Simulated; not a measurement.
From rate with self-heating back to boule length: sublimation growth of silicon carbide: vapour species, transport through an inert gas, growth rate and heat balance. Computed by a small Python program. Command: `OMP_NUM_THREADS=1 python calculate.py 3120952 3120953 out.jsonl pvt inv`. One thread of a shared host (Intel(R) Xeon(R) Processor @ 2.30GHz), about 0.01 s of CPU time with the checks.

One-dimensional transport from source to seed; both surfaces are in equilibrium with SiC and carbon. Silicon is in excess in the vapour, so the carbon flux sets the growth. Molar volume of SiC 12.47 cm^3/mol; masses 28.09, 68.18 and 52.11 g/mol for Si, Si2C and SiC2.

Inputs (values chosen for the exercise, of the order of those over SiC in contact with graphite):

| quantity | value | unit |
|---|---|---|
| A(Si) | 12.79 | - |
| B(Si) | 27460 | K |
| A(Si2C) | 14.93 | - |
| B(Si2C) | 34220 | K |
| A(SiC2) | 15.11 | - |
| B(SiC2) | 34080 | K |
| seed temperature T | 2590 | K |
| source less seed temperature | 21 | K |
| gap L | 5.1 | cm |
| inert gas pressure p | 750 | Pa |
| diffusivity at 273 K and 1e5 Pa | 0.11 | cm^2/s |
| temperature exponent of D | 1.72 | - |
| sticking coefficient alpha | 1 | - |
| thermal conductivity of the crystal | 0.21 | W/(cm K) |
| heat released per mole of SiC | 565 | kJ/mol |

Constants: k_B = 1.380649e-23 J/K; u = 1.6605390666e-27 kg; N_A = 6.02214076e+23 1/mol.

Method:
- log10(p_i/Pa) = A_i - B_i/T.
- D = D0 (T_m/273)^n (1e5/p) at the mean temperature T_m. Flux of species i: J_i = (p_source - p_seed)/(R_d + R_i), R_d = k_B T_m L/D, R_i = 2 sqrt(2 pi m_i k_B T_m)/alpha for the two surfaces. Growth rate = (J_Si2C + 2 J_SiC2) V_m/N_A.
- Excess silicon = (J_Si + 2 J_Si2C + J_SiC2)/(J_Si2C + 2 J_SiC2) - 1.
- The heat of growth q = rate x heat/V_m must flow back through the boule and raises its face by q h/k. With the back of the boule held at T, the face sits at T + x where x = q(T + x, dT - x) h/k; other heat flows are left out.

Task: A run gave the result below. Find the boule length, known to lie between 2.9 and 4.7 cm.

rate with self-heating = 0.1581414 mm/h

Result:

Each step takes the trial c = (a f_b - b f_a)/(f_b - f_a), f being the result less the target and a, b, c the logarithms of the listed values; c replaces end b, the old b replaces a if the sign of f changed, and otherwise f_a is halved.

Scan of the range:

| boule length (cm) | rate with self-heating (mm/h) |
|---|---|
| 2.90 | 0.160246 |
| 3.14 | 0.158653 |
| 3.41 | 0.156895 |
| 3.69 | 0.155109 |
| 4.00 | 0.153174 |
| 4.34 | 0.151101 |
| 4.70 | 0.148962 |

False position (Illinois rule, in the logarithm of the input) inside the bracket:

| step | end a | end b | trial | rate with self-heating (mm/h) |
|---|---|---|---|---|
| 1 | 3.14000 | 3.41000 | 3.21627 | 0.158153 |
| 2 | 3.41000 | 3.21627 | 3.21796 | 0.158142 |
| 3 | 3.41000 | 3.21796 | 3.21803 | 0.158141 |
| 4 | 3.21796 | 3.21803 | 3.21800 | 0.158141 |

Rate with self-heating falls at every point of a 13-point scan of the range (every second point is shown), so one value fits; it is bracketed by 3.14 and 3.41. Answer: boule length = 3.218 cm.
